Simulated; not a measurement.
Inside a calculation. Model: a single thermoelectric leg as a cooler, constant properties.

A small program, `OMP_NUM_THREADS=1 python calculate.py 2800020 2800021 out.jsonl`; Intel Xeon 2.30GHz, shared host, one thread, about 0.01 s. Printed values are rounded.

One leg between Th and Tc = Th - dT, with R = (l/sg + 2 rc)/A and K = ka A/l. Half of the Joule heat, contacts included, reaches each end.

Values chosen for this exercise: size of the Seebeck coefficient S = 252 uV/K; electrical conductivity sg = 1100 S/cm; thermal conductivity ka = 0.89 W/(m K); leg length l = 2.2 mm; leg area A = 2.5 mm^2; hot-side temperature Th = 350 K; resistivity of each of the two contacts rc = 0 ohm cm^2; temperature difference dT = 48 K.

## Resistance, conductance and the largest temperature difference

Z = S^2/(R K); the lowest cold side is Tc,min = (sqrt(1 + 2 Z Th) - 1)/Z, so dT,max = Z Tc,min^2/2.

R = 8 mohm
K = 1.01136 mW/K
Z = 7.84881 x 1e-3 1/K
Z Th = 2.74708
dT,max = 152.726 K

## The two working points

Z = S^2/(R K); the lowest cold side is Tc,min = (sqrt(1 + 2 Z Th) - 1)/Z, so dT,max = Z Tc,min^2/2. Qc = S Tc I - I^2 R/2 - K dT, power W = S dT I + I^2 R, COP = Qc/W. Qc is largest at I_q = S Tc/R, and COP at I_c = S dT/(R (Mz - 1)), Mz = sqrt(1 + Z (Th + Tc)/2), where COP = (Tc/dT)(Mz - Th/Tc)/(Mz + 1).

I_q = 9.513 A
Qc at I_q = 313.443 mW
COP at I_q = 0.373571
I_c = 1.70567 A
Qc at I_c = 69.6257 mW
COP at I_c = 1.58578

The best COP is 25.2 % of the Carnot value Tc/dT, and it costs 77.8 % of the largest cooling power.

Run time: the run behind this took under 0.01 s on one thread of Intel Xeon at 2.3 GHz. The machine was shared with other jobs, which can slow a run.
